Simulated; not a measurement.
Worked calculation: sublimation growth of silicon carbide: vapour species, transport through an inert gas, growth rate and heat balance. Computed by a small Python program that keeps every step. Command: `OMP_NUM_THREADS=1 python calculate.py 3120307 3120308 out.jsonl pvt walk`. One thread of a shared host (Intel(R) Xeon(R) Processor @ 2.30GHz), about 0.01 s of CPU time with the checks. Intermediate numbers are printed to about 7 digits and carried at full precision; extremes and crossings named in words are read from the listed rows.

One-dimensional transport from source to seed; both surfaces are in equilibrium with SiC and carbon. Silicon is in excess in the vapour, so the carbon flux sets the growth. Molar volume of SiC 12.47 cm^3/mol; masses 28.09, 68.18 and 52.11 g/mol for Si, Si2C and SiC2.

Inputs (values chosen for the exercise, of the order of those over SiC in contact with graphite): A(Si) = 12.82; B(Si) = 27550 K; A(Si2C) = 14.89; B(Si2C) = 34160 K; A(SiC2) = 15.11; B(SiC2) = 34140 K; seed temperature T = 2490 K; source less seed temperature = 30 K; gap L = 1.2 cm; inert gas pressure p = 1900 Pa; diffusivity at 273 K and 1e5 Pa = 0.1 cm^2/s; temperature exponent of D = 1.65; sticking coefficient alpha = 1; thermal conductivity of the crystal = 0.26 W/(cm K); heat released per mole of SiC = 599 kJ/mol; boule length = 1.2 cm.

Constants: k_B = 1.380649e-23 J/K; u = 1.6605390666e-27 kg; N_A = 6.02214076e+23 1/mol.

## Vapour at seed and source

log10(p_i/Pa) = A_i - B_i/T. Si/C = (p_Si + 2 p_Si2C + p_SiC2)/(p_Si2C + 2 p_SiC2); the carbon carried is p_Si2C + 2 p_SiC2.

pressures at the seed (Pa): Si 56.98269, Si2C 14.82943, SiC2 25.07013

pressures at the source (Pa): Si 77.17210, Si2C 21.59954, SiC2 36.50740

Si/C in the vapour at the seed = 1.719443

total at the source = 135.2790 Pa

ratio of carbon carried, source over seed = 1.456284

Si is the main species at the seed.

## Transport and growth rate

D = D0 (T_m/273)^n (1e5/p) at the mean temperature T_m. Flux of species i: J_i = (p_source - p_seed)/(R_d + R_i), R_d = k_B T_m L/D, R_i = 2 sqrt(2 pi m_i k_B T_m)/alpha for the two surfaces. Growth rate = (J_Si2C + 2 J_SiC2) V_m/N_A. Excess silicon = (J_Si + 2 J_Si2C + J_SiC2)/(J_Si2C + 2 J_SiC2) - 1.

D = 203.9909 cm^2/s

R_d/R_i for SiC2 = 74.18412

fluxes (1/(cm^2 s)): Si 9.826186e+16, Si2C 3.277092e+16, SiC2 5.546842e+16

growth rate = 0.1071268 mm/h

excess silicon per SiC grown = 0.5258197

time for the boule at this rate = 112.0167 h

Diffusion through the gas limits the rate. These fluxes carry 0.53 silicon atoms per SiC beyond what growth needs; they must escape or react with the walls, and the source is left rich in carbon.

## Self-heating of the growth face

The heat of growth q = rate x heat/V_m must flow back through the boule and raises its face by q h/k. With the back of the boule held at T, the face sits at T + x where x = q(T + x, dT - x) h/k; other heat flows are left out.

heat of growth at the first rate = 0.1429408 W/cm^2

rise of the face x = 0.6478559 K

rate with self-heating = 0.1051993 mm/h

loss of rate = 1.799343 %

## Pressure as the throttle

The formulas are those given above.

Against the inert gas pressure:
```
p (Pa)    D (cm^2/s)  R_d/R_i for SiC2   rate (mm/h)
10      3.875827e+04      3.904427e-01  5.671017e+00
30      1.291942e+04      1.171328e+00  3.658321e+00
100     3.875827e+03      3.904427e+00  1.632263e+00
300     1.291942e+03      1.171328e+01  6.321863e-01
1000    3.875827e+02      3.904427e+01  2.010566e-01
3000    1.291942e+02      1.171328e+02  6.819030e-02
10000   3.875827e+01      3.904427e+02  2.058302e-02
30000   1.291942e+01      1.171328e+03  6.873097e-03
80000   4.844784e+00      3.123542e+03  2.578831e-03
```

The exponent d ln(rate)/d ln p is -0.40 between the first rows and -1.00 between the last; R_d equals R_i at p = 26 Pa. At 8e4 Pa the rate is 0.013 of that at 1000 Pa, which is why a high pressure can hold growth back during heat-up. Rows with p below a few times 140 Pa, the vapour pressure of the source, are outside the dilute model.

Checks made by the program: small-dT limit of the rate against the derivative of the pressures (relative difference 6e-06).
